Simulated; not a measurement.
# Worked calculation: a single thermoelectric leg as a cooler, constant properties

A small program, `OMP_NUM_THREADS=1 python calculate.py 2800127 2800128 out.jsonl`; Intel Xeon 2.30GHz, shared host, one thread, about 0.01 s. Printed values are rounded.

One leg between Th and Tc = Th - dT, with R = (l/sg + 2 rc)/A and K = ka A/l. Half of the Joule heat, contacts included, reaches each end.

Values chosen for this exercise: size of the Seebeck coefficient S = 196 uV/K; electrical conductivity sg = 1500 S/cm; thermal conductivity ka = 0.6 W/(m K); leg length l = 2.5 mm; leg area A = 1.5 mm^2; hot-side temperature Th = 300 K; resistivity of each of the two contacts rc = 0 ohm cm^2; temperature difference dT = 35 K.

## Resistance, conductance and the largest temperature difference

Z = S^2/(R K); the lowest cold side is Tc,min = (sqrt(1 + 2 Z Th) - 1)/Z, so dT,max = Z Tc,min^2/2.

R = 11.11111 mohm
K = 0.36 mW/K
Z = 9.604 x 1e-3 1/K
Z Th = 2.881200
dT,max = 133.3547 K

## The two working points

Z = S^2/(R K); the lowest cold side is Tc,min = (sqrt(1 + 2 Z Th) - 1)/Z, so dT,max = Z Tc,min^2/2. Qc = S Tc I - I^2 R/2 - K dT, power W = S dT I + I^2 R, COP = Qc/W. Qc is largest at I_q = S Tc/R, and COP at I_c = S dT/(R (Mz - 1)), Mz = sqrt(1 + Z (Th + Tc)/2), where COP = (Tc/dT)(Mz - Th/Tc)/(Mz + 1).

I_q = 4.674600 A
Qc at I_q = 108.7994 mW
COP at I_q = 0.3958262
I_c = 0.6660565 A
Qc at I_c = 19.53036 mW
COP at I_c = 2.056177

The best COP is 27.2 % of the Carnot value Tc/dT, and it costs 82.0 % of the largest cooling power.
